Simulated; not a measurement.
From T_C back to dH of oxide 1: Ellingham lines: oxide stability, oxygen pressures, gas ratios and reactions at interfaces. Computed by a small Python program. Command: `OMP_NUM_THREADS=1 python calculate.py 3025033 3025034 out.jsonl elling inv`. One thread of a shared host (Intel(R) Xeon(R) Processor @ 2.30GHz), about 0.01 s of CPU time with the checks.

dG = dH - T dS with constant dH and dS, pure solids at unit activity unless said otherwise, pressures in bar. The gas reaction is 2 CO + O2 -> 2 CO2. Melting, changes of phase, lower oxides and carbides, which would bend or add lines, are left out.

Inputs (values chosen for the exercise, modelled on Al2O3 (oxide 1) and SiO2 (oxide 2)):
```
quantity                                      value       unit
dS of oxide 1                                  -210  J/(mol K)
dH of oxide 2                                -909.9  kJ/mol O2
dS of oxide 2                                  -176  J/(mol K)
dH of the gas reaction                         -565  kJ/mol O2
dS of the gas reaction                         -174  J/(mol K)
temperature T                                  1125          K
gas ratio supplied, reducing over oxidising  580000          -
dH of 2 C + O2 -> 2 CO                         -223  kJ/mol O2
dS of 2 C + O2 -> 2 CO                          175  J/(mol K)
```

Reactions per mole of O2: 4/3 Al + O2 -> oxide 1; Si + O2 -> oxide 2. Gas buffer: CO/CO2.

Constants: R = 8.314462618 J/(mol K).

Method. dG = dH - T dS; metal and oxide coexist at log10 p(O2) = dG/(R T ln 10). With r* the gas ratio in equilibrium with oxide 1 (a higher ratio reduces it), r* = ratio at T_r = (dH_gas - dH_1)/(dS_gas - dS_1 + 2 R ln ratio), given only if between 300 and 2500 K. Carbon reduces oxide 1 at 1 bar of CO above T_C = (dH_C - dH_1)/(dS_C - dS_1); log10 p(CO) at T = (dG_1 - dG_C)/(2 R T ln 10).

Problem. A run gave the result below. Find the dH of oxide 1, known to lie between -2000 and -980 kJ/mol O2.

T_C = 2532.468 K

Solution.

Each step takes the trial c = (a f_b - b f_a)/(f_b - f_a), f being the result less the target; c replaces end b, the old b replaces a if the sign of f changed, and otherwise f_a is halved.

Scan of the range:
```
dH of oxide 1 (kJ/mol O2)  T_C (K)
-2000                      4615.58
-1830                      4174.03
-1660                      3732.47
-1490                      3290.91
-1320                      2849.35
-1150                      2407.79
-980                       1966.23
```

False position (Illinois rule) inside the bracket:
```
step  end a  end b     trial   T_C (K)
1     -1320  -1150  -1198.00  2532.468
```

T_C falls at every point of a 13-point scan of the range (every second point is shown), so one value fits; it is bracketed by -1320 and -1150. The scan shows a straight line, so linear interpolation between any two rows gives the answer at once. Answer: dH of oxide 1 = -1198 kJ/mol O2.

Caution: T_C lies far above the range where constant dH and dS hold.
